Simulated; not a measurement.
# From tunnel current density back to voltage V

Model: leakage currents through a thin dielectric. Computed by a small Python program. Command: `OMP_NUM_THREADS=1 python calculate.py 3029663 3029664 out.jsonl leak inv`. One thread of a shared host (Intel(R) Xeon(R) Processor @ 2.30GHz), about 0.2 s of CPU time with the checks.

Electrons leave an electrode with Fermi energy E_F above its band bottom; barriers are counted from the Fermi level, and both electrodes are alike.

Inputs (values chosen for the exercise, modelled on Al2O3): barrier height phi_B = 2.73 eV; tunnelling mass m = 0.34 m_0; thickness t = 1.9 nm; electrode Fermi energy E_F = 3.6 eV; electrode mass m_e = 0.3 m_0; temperature T = 473 K.

Stack: single layer.

Constants: k_B = 8.617333262e-05 eV/K; m_0 = 9.1093837015e-31 kg; e = 1.602176634e-19 C; hbar = 1.054571817e-34 J s; k_B = 1.380649e-23 J/K.

Method:
- Field F = V/t; equivalent oxide thickness 3.9 t/k.
- WKB: a layer of mass m, field F and barrier b(x) = b_0 - e F x gives the exponent (4 sqrt(2 m)/(3 hbar e F)) [b_0^(3/2) - max(b_0 - e F t, 0)^(3/2)] for b_0 > 0; b_0 = barrier - (E - E_F); the transmission is D(E) = exp(-sum of exponents), without image force.
- Tsu-Esaki: J = (e m_e k_B T/(2 pi^2 hbar^3)) int D(E) ln[(1 + exp((E_F - E)/k_B T))/(1 + exp((E_F - eV - E)/k_B T))] dE over the normal energy E (its change with the mass at an interface is neglected) from max(0, E_F - 3 eV) to E_F + largest barrier, by 100 Gauss-Legendre points in each part, split at E_F - 0.3 eV (if inside the range) and E_F + 8 k_B T.
- The mean energy weights E - E_F by the integrand.

Problem. A run gave the result below. Find the voltage V, known to lie between 0.45 and 1 V.

tunnel current density = 7.847654 A/cm^2

Solution.

Each step takes the trial c = (a f_b - b f_a)/(f_b - f_a), f being the result less the target and a, b, c the logarithms of the listed values; c replaces end b, the old b replaces a if the sign of f changed, and otherwise f_a is halved.

Scan of the range:
```
voltage V (V)  tunnel current density (A/cm^2)
0.450                                   5.4513
0.514                                   6.4145
0.587                                   7.6128
0.671                                   9.1501
0.766                                  11.1380
0.875                                  13.8250
1.000                                  17.5886
```

False position (Illinois rule, in the logarithm of the input) inside the bracket:
```
step     end a     end b     trial  tunnel current density (A/cm^2)
1     0.587000  0.671000  0.599116                          7.82338
2     0.671000  0.599116  0.600360                          7.84519
3     0.671000  0.600360  0.600611                          7.84961
4     0.600360  0.600611  0.600500                          7.84765
5     0.600611  0.600500  0.600500                          7.84765
```

Tunnel current density rises at every point of a 13-point scan of the range (every second point is shown), so one value fits; it is bracketed by 0.587 and 0.671. Answer: voltage V = 0.6005 V.
